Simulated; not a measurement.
Inside a calculation: short-period [001] superlattice in sp3s* tight binding. Values are carried at full precision from step to step, so a last printed digit may differ when a step is redone from the rounded ones.

sp3s* tight binding, nearest neighbours only: anion (a) at 0, cation (c) at a/4 (1,1,1), orbitals s, px, py, pz, s* on each; k in units of 2 pi/a. With phases e_j = exp(i (pi/2) k.n_j) for n = (1,1,1), (1,-1,-1), (-1,1,-1), (-1,-1,1): g0 = (e1+e2+e3+e4)/4, g1 = (e1+e2-e3-e4)/4, g2 = (e1-e2+e3-e4)/4, g3 = (e1-e2-e3+e4)/4. The diagonal holds the levels Esa, Epa, Exa (s*) and Esc, Epc, Exc. Anion-cation block: <sa|sc> = Vss g0; <sa|xc> = Vsapc g1; <xa|sc> = -Vscpa g1; <xa|xc> = Vxx g0; <xa|yc> = <ya|xc> = Vxy g3, <xa|zc> = <za|xc> = Vxy g2, <ya|zc> = <za|yc> = Vxy g1; <s*a|xc> = Vxapc g1; <xa|s*c> = -Vpaxc g1; y and z take g2 and g3 in place of g1; s-s* and s*-s* vanish.

Values chosen for the exercise (A near a published set for InAs, B for AlAs; the strain from their mismatch of about 7 % is left out; not measured data): pA = (-9.516, 0.912, -2.726, 3.728, 7.403, 6.754, -5.619, 1.84, 4.462, 3.029, 5.455, 3.37, 3.909) eV (order Esa, Epa, Esc, Epc, Exa, Exc, Vss, Vxx, Vxy, Vsapc, Vscpa, Vxapc, Vpaxc); pB = (-7.535, 0.983, -1.163, 3.58, 7.499, 6.723, -6.677, 1.883, 4.3, 5.11, 5.497, 4.522, 4.997) eV (the same for B); dEv = 0.77 eV (valence offset: Ev(B) lies this far below Ev(A)); n = 1 (monolayers of A); m = 1 (monolayers of B).

## Band line-up of the two bulk crystals

Edges on the common scale: Ev, the conduction level at Gamma, the minimum on (kx,0,0) for kx from 0.5 to 1, and the level at X.

Edges (eV):
```
crystal,Ev,Gamma,Delta minimum,X
A,0.0000,0.4409,2.2829,2.2829
B,-0.7700,2.2850,1.5039,1.5367
```

For Gamma electrons A is the well, 1.844 eV deep; for X electrons B is, 0.746 eV deep; holes sit in A.

## Shifted levels

Planes alternate anion, cation along [001], a/4 apart; at zero in-plane momentum s, pz, s* form one block. All levels of A are shifted so that its Ev (lower root of [[Epa, Vxx], [Vxx, Epc]]) is 0, and those of B so that its Ev is -dEv. A monolayer is an anion plane and the cation plane above it; an anion between unlike cations takes the mean of the two anion levels; each bond takes the couplings of its cation. Block from an anion to the cation above: U with Vss/2 (s,s), Vsapc/2 (s,z), -Vscpa/2 (z,s), Vxx/2 (z,z), Vxapc/2 (s*,z), -Vpaxc/2 (z,s*); to the cation below: the same with the s-z and s*-z signs reversed. The cell of n + m monolayers is closed with the phase exp(2 pi i q). No spin-orbit coupling. In this block 2 (n + m) levels are filled.

Parameters in the order Esa, Epa, Esc, Epc, Exa, Exc, Vss, Vxx, Vxy, Vsapc, Vscpa, Vxapc, Vpaxc. Find Ev of each set and shift the levels.

Ev before the shift (eV): A 0.0031, B -0.0058

Levels (eV):
```
plane,s,p,s*
anion A,-9.5191,0.9089,7.3999
cation A,-2.7291,3.7249,6.7509
anion B,-8.2992,0.2188,6.7348
cation B,-1.9272,2.8158,5.9588
interface anion,-8.9091,0.5639,7.0674
```

## The matrix for n = 1, m = 1 at q = 0

Planes in the order a1, c1, a2, c2, ...; the A cations come first.

H (eV), lower triangle:
```
,sa1,za1,*a1,sc1,zc1,*c1,sa2,za2,*a2,sc2,zc2,*c2
sa1,-8.909
za1,0,0.564
*a1,0,0,7.067
sc1,-2.809,-2.728,0,-2.729
zc1,1.514,0.920,1.685,0,3.725
*c1,0,-1.954,0,0,0,6.751
sa2,0,0,0,-2.809,-1.514,0,-8.909
za2,0,0,0,2.728,0.920,1.954,0,0.564
*a2,0,0,0,0,-1.685,0,0,0,7.067
sc2,-3.338,2.748,0,0,0,0,-3.338,-2.748,0,-1.927
zc2,-2.555,0.942,-2.261,0,0,0,2.555,0.942,2.261,0,2.816
*c2,0,2.498,0,0,0,0,0,-2.498,0,0,0,5.959
```

## Levels of the small cell

Diagonalise (s, pz, s* block of a cell with n = 1, m = 1; px and py are apart). The lowest 4 levels are filled. Give the share of the cation weight of the lowest empty level that lies on the A cations, c1.

levels (eV): -12.600  -10.327  -7.169  -0.373  1.214  1.807  2.357  4.320  6.432  7.067  9.474  9.836

share on A cations = 0.714

The lowest empty level is number 5, at 1.214 eV.

## Checks

- Cell of two equal monolayers against the bulk levels at Gamma and X: they agree to 1e-10 or better.

A small program: `OMP_NUM_THREADS=1 python calculate.py 1482475 1482476 out.jsonl`; about 0.4 s, one thread, shared Intel(R) Xeon(R) Processor @ 2.30GHz.
